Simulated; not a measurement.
Heavy doping: band filling, gap narrowing, band tails and the effective intrinsic density. From screening length 1/q back to donor density N_D. Computed by a small Python program. Command: `OMP_NUM_THREADS=1 python calculate.py 3016346 3016347 out.jsonl gapnarrow inv`. One thread of a shared host (Intel(R) Xeon(R) Processor @ 2.30GHz), about 0.06 s of CPU time with the checks.

An n-type crystal above its Mott density, with all dopants ionised: n = N_D - N_A, ionised centres N_I = N_D + N_A. Valleys are taken as spherical with mass m_e.

Inputs (values chosen for the exercise, modelled on GaAs): gap E_g = 1.41 eV; electron mass m_e = 0.0679 m_0; valleys M_c = 1; dielectric constant eps = 13.3; compensation ratio N_A/N_D = 0.5; temperature T = 300 K.

Conduction band: parabolic.

Constants: a_0 = 0.529177210903 angstrom; Ry = 13.605693123 eV; k_B = 8.617333262e-05 eV/K; hbar^2/(2 m_0) = 3.80998212 eV angstrom^2; e = 1.602176634e-19 C; eps_0 = 8.8541878128e-12 F/m; e^2/(4 pi eps_0) = 14.39964548 eV angstrom.

Method:
- n = N_D (1 - ratio); Ry* = Ry m_e/eps^2, a* = a_0 eps/m_e; r_s = (3/(4 pi n))^(1/3)/a*; k_F = (3 pi^2 n/M_c)^(1/3); Mott density (0.26/a*)^3.
- n = M_c (1/(2 pi^2)) (m_e/(hbar^2/2m_0))^(3/2) int sqrt(E) f dE, f = 1/(1 + exp((E - E_F)/k_B T)); trapezoid rule in t = sqrt(E/k_B T), step 0.02 up to 12; E_F by bisection from the band edge.
- At T = 0, E_F = (hbar^2/2m_0) k_F^2/m_e; dn/dE_F uses f (1 - f)/k_B T in place of f.
- Screening: q^2 = (e/(eps eps_0)) dn/dE_F. Exchange lowers the conduction band by (1/pi) k_F e^2/(4 pi eps_0 eps) (T = 0 Hartree-Fock at k_F, taken as a rigid shift). Screening raises the valence band by (q/2) e^2/(4 pi eps_0 eps) (static Coulomb hole). The narrowing is the sum; electron correlation and carrier-ion shifts are left out. Root-mean-square potential of randomly placed ions: V_rms = (e^2/(4 pi eps_0 eps)) sqrt(2 pi N_I/q).

Question. A run gave the result below. Find the donor density N_D, known to lie between 8.6e+18 and 1.6e+19 cm^-3.

screening length 1/q = 39.68272 angstrom

Answer.

Each step takes the trial c = (a f_b - b f_a)/(f_b - f_a), f being the result less the target and a, b, c the logarithms of the listed values; c replaces end b, the old b replaces a if the sign of f changed, and otherwise f_a is halved.

Scan of the range:
```
donor density N_D (cm^-3)  screening length 1/q (angstrom)
8.60e+18                                           40.8788
9.54e+18                                           40.0849
1.06e+19                                           39.3081
1.17e+19                                           38.6045
1.30e+19                                           37.8771
1.44e+19                                           37.1920
1.60e+19                                           36.5060
```

False position (Illinois rule, in the logarithm of the input) inside the bracket:
```
step        end a        end b        trial  screening length 1/q (angstrom)
1     9.54000e+18  1.06000e+19  1.00748e+19                          39.6792
2     9.54000e+18  1.00748e+19  1.00654e+19                          39.6861
3     1.00748e+19  1.00654e+19  1.00700e+19                          39.6827
4     1.00654e+19  1.00700e+19  1.00700e+19                          39.6827
```

Screening length 1/q falls at every point of a 13-point scan of the range (every second point is shown), so one value fits; it is bracketed by 9.54e18 and 1.06e19. Answer: donor density N_D = 1.007e19 cm^-3.

Caution: the screening length is well below a*, where static Thomas-Fermi screening overstates the Coulomb hole. Caution: E_F exceeds a tenth of the gap, so the parabolic band overstates it, by tens of per cent once E_F nears E_g; higher valleys may fill as well.
